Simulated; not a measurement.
# Schottky barrier with interface states (Cowley-Sze model), image lowering and contact resistance, step by step

A worked calculation. Computed by a small Python program that keeps every step. Command: `OMP_NUM_THREADS=1 python calculate.py 3021882 3021883 out.jsonl pinning walk`. One thread of a shared host (Intel(R) Xeon(R) Processor @ 2.30GHz), about 0.01 s of CPU time with the checks. Intermediate numbers are printed to about 6 digits and carried at full precision; extremes and crossings named in words are read from the listed rows.

An n-type semiconductor under a metal. The barrier lies between the Schottky-Mott limit phi_M - chi and the Bardeen limit E_g - E_n, E_n being the neutrality level of the interface states; the space-charge term of the full Cowley-Sze expression is left out.

Inputs (values chosen for the exercise, with gap, mass and screening modelled on beta-Ga2O3):
```
quantity                                       value         unit
gap E_g                                         4.83           eV
electron affinity chi                           3.74           eV
metal work function phi_M                       4.44           eV
neutrality level E_n above the valence band     1.23           eV
interface-state density D                    3.9e+14  cm^-2 eV^-1
dipole layer thickness delta                     0.4           nm
dipole layer constant eps_i                        1            -
dielectric constant eps_s                       10.2            -
electron mass m_e                              0.274          m_0
valleys M_c                                        1            -
donor density N                                1e+17        cm^-3
temperature T                                    300            K
reverse bias V_r                                 2.5            V
```

Pinning factor from: interface states.

Constants: e = 1.602176634e-19 C; eps_0 = 8.8541878128e-12 F/m; k_B = 8.617333262e-05 eV/K; m_0 = 9.1093837015e-31 kg; k_B = 1.380649e-23 J/K; h = 6.62607015e-34 J s; hbar = 1.054571817e-34 J s.

## Pinning factor and barrier

S = 1/(1 + e^2 D delta/(eps_i eps_0)); for D per eV, e^2 D is the number e x D in SI units, with 1 cm^-2 = 1e4 m^-2. phi_B = S (phi_M - chi) + (1 - S)(E_g - E_n); the hole barrier is E_g - phi_B.

pinning factor S = 0.0342133

Schottky-Mott barrier = 0.7 eV

Bardeen barrier = 3.6 eV

barrier phi_B = 3.50078 eV

hole barrier = 1.32922 eV

The contact is strongly pinned: the metal hardly matters.

## Depletion layer and image lowering under reverse bias

N_c = 2 M_c (2 pi m_e k_B T/h^2)^(3/2); xi = E_c - E_F solves N = N_c F_1/2(-xi/k_B T) (bisection; full ionisation). F_1/2(eta) = (2/sqrt(pi)) int_0^infinity sqrt(x)/(1 + exp(x - eta)) dx, by the trapezoid rule in t = sqrt(x) with step 0.02 up to t = 12 (for eta < -12 by exp(eta) - exp(2 eta)/2^(3/2)). V_bi = phi_B - xi; W = sqrt(2 eps_s eps_0 (V_bi + V_r - k_B T/e)/(e N)); field at the metal E_m = e N W/(eps_s eps_0); image lowering sqrt(e E_m/(4 pi eps_s eps_0)).

N_c = 3.59913e+18 cm^-3

xi = 0.0923810 eV

built-in voltage V_bi = 3.40840 V

depletion width W = 257.524 nm

field E_m = 456855 V/cm

image lowering = 0.0803092 eV

## Thermionic current

A* = 4 pi e m_e M_c k_B^2/h^3 (a simple valley count); J_s = A* T^2 exp(-phi/k_B T). J_0 uses phi_B; the reverse current uses phi_B less the image lowering, times 1 - exp(-V_r/k_B T).

Richardson constant A* = 32.9275 A cm^-2 K^-2

J_0 = 4.58417e-53 A/cm^2

thermionic reverse current = 1.02423e-51 A/cm^2

Image lowering raises the reverse current by a factor 22.3. Caution: so small an emission current is nominal: generation, tunnelling and edge leakage set the real one.

## Tunnelling scale and contact resistivity

E_00 = (e hbar/2) sqrt(N/(m_e eps_s eps_0)), E_0 = E_00 coth(E_00/k_B T); scaling form of the contact resistivity rho_c = (k_B/(e A* T)) exp(phi_B/E_0), which is the thermionic result when E_00 << k_B T and keeps only the leading exponential of tunnelling when E_00 >> k_B T; image lowering is left out of it.

E_00 = 0.00351198 eV

E_00/k_B T = 0.135849

E_0 = 0.0260108 eV

contact resistivity rho_c = 2.46661e+50 ohm cm^2

With the usual bounds 0.5 and 5 on E_00/k_B T the regime is thermionic emission; so large a rho_c means a blocking contact.

## Choosing the metal

The formulas are those given above.

Against work function:
```
phi_M (eV)  Schottky-Mott (eV)  phi_B (eV)  J_0 (A/cm^2)  rho_c (ohm cm^2)
3.74                      0.00     3.47683   1.15769e-52       9.82259e+49
3.97                      0.23     3.48470   8.53881e-53       1.32927e+50
4.20                      0.46     3.49257   6.29801e-53       1.79887e+50
4.43                      0.69     3.50044   4.64525e-53       2.43437e+50
4.65                      0.91     3.50797   3.47186e-53       3.25134e+50
4.88                      1.14     3.51584   2.56075e-53       4.39996e+50
5.11                      1.37     3.52370   1.88874e-53       5.95437e+50
5.34                      1.60     3.53157   1.39309e-53       8.05793e+50
```

A span of 1.60 eV in work function moves the barrier by 0.055 eV (slope S = 0.034) and rho_c by 0.9 decades. The barrier equals its Schottky-Mott value only at phi_M = chi + E_g - E_n = 7.34 eV, where the interface states are neutral (beyond the work function of any metal).

## Doping the contact

Regimes: thermionic below E_00/k_B T = 0.5, field emission above 5.

Against doping:
```
N (cm^-3)  1e10/sqrt(N)   E_00/k_B T  rho_c (ohm cm^2)                     regime
1.00e+16    1.00000e+02  4.29594e-02       5.18897e+50        thermionic emission
1.00e+17    3.16228e+01  1.35849e-01       2.46661e+50        thermionic emission
1.00e+18    1.00000e+01  4.29594e-01       2.40935e+47        thermionic emission
3.00e+18    5.77350e+00  7.44078e-01       7.26765e+41  thermionic-field emission
1.00e+19    3.16228e+00  1.35849e+00       7.33610e+29  thermionic-field emission
3.00e+19    1.82574e+00  2.35298e+00       3.06794e+16  thermionic-field emission
1.00e+20    1.00000e+00  4.29594e+00       4.22105e+05  thermionic-field emission
3.00e+20    5.77350e-01  7.44078e+00       6.99041e-01             field emission
1.00e+21    3.16228e-01  1.35849e+01       1.86119e-04             field emission
```

Even over the thermionic rows rho_c falls by a factor 2200, since the barrier is many E_0 high, and then it falls faster, by 54.4 decades in all; in field emission ln rho_c is linear in 1/sqrt(N). It stays above 1e-7 ohm cm^2 at every listed doping.

Checks made by the program: charge in the layer against the field (relative difference below 1e-10).
